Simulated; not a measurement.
# Interface traps by the conductance method, a continuum of levels: sensitivity to the trap density

MOS capacitor on an n-type substrate; psi is the band bending, negative in depletion; only majority carriers are counted. The traps exchange electrons with the conduction band; their admittance lies in parallel with Cd, and that pair in series with Cox and Rs. w = 2 pi f.

At the peak frequency, f = 90749 Hz. Cox = 3.9 eps0/EOT, LD = sqrt(eps0 eps_r Vt/(q Nd)), u = psi/Vt, Cd = (eps0 eps_r/(sqrt(2) LD)) |exp(u) - 1|/sqrt(exp(u) - u - 1); ns = Nd exp(u); tau = 1/(sn vth ns), Cit = q Dit (Dit per eV). With x = w tau: Gp/w = Cit ln(1 + x^2)/(2 x), Cp = Cd + Cit arctan(x)/x. Z = Rs + 1/(i w Cox) + 1/(Gp + i w Cp); the bridge reads 1/Z = Gm + i w Cm. Ignoring Rs: Gp/w = w Cox^2 Gm/[Gm^2 + w^2 (Cox - Cm)^2].

Inputs (values chosen for the exercise); band and dielectric values close to those of silicon: temperature T = 300 K; relative permittivity eps_r = 11.6; donor density Nd = 2e17 cm^-3; equivalent oxide thickness EOT = 14 nm; band bending psi ps = -0.257 V; capture cross-section for electrons sn = 1.3e-15 cm^2; thermal velocity vth = 2.3e7 cm/s; series resistance times area Rs = 0 ohm cm^2.

Constants: q = 1.602176634e-19 C, kB = 1.380649e-23 J/K, Vt = kB T/q, eps0 = 8.8541878128e-14 F/cm where lengths are in cm. Results are converted to the units shown.

Sensitivity to the trap density:
```
Dit (cm^-2 eV^-1)	Cit/Cox	Gp/w (nF/cm^2)	Cm (nF/cm^2)	Gm/w (nF/cm^2)
1e11	0.06496	6.447	130.2	1.437
2.6e11	0.1689	16.76	133.4	3.537
6.5e11	0.4222	41.90	140.8	7.764
1.6e12	1.039	103.1	156.2	14.22
4.1e12	2.663	264.3	183.2	19.07
1e13	6.496	644.7	210.9	16.39
2.6e13	16.89	1676	230.7	9.406
6.6e13	42.87	4255	240.1	4.379
```

Gp/w is proportional to Dit, while the reading Gm/w goes from 1.44 through a maximum of 19.1 (at Dit = 4.1e12 among the rows listed) to 4.38 nF/cm^2, as Dit^(0.94) between the first two rows and Dit^(-0.82) between the last two. Once Cit exceeds Cox the oxide limits the signal, and the extraction rests on the small difference Cox - Cm.

Numbers from a small program (`OMP_NUM_THREADS=1 python calculate.py 2030101 2030102 out.jsonl`; about 0.02 s on one thread of a shared Intel Xeon 2.30GHz).
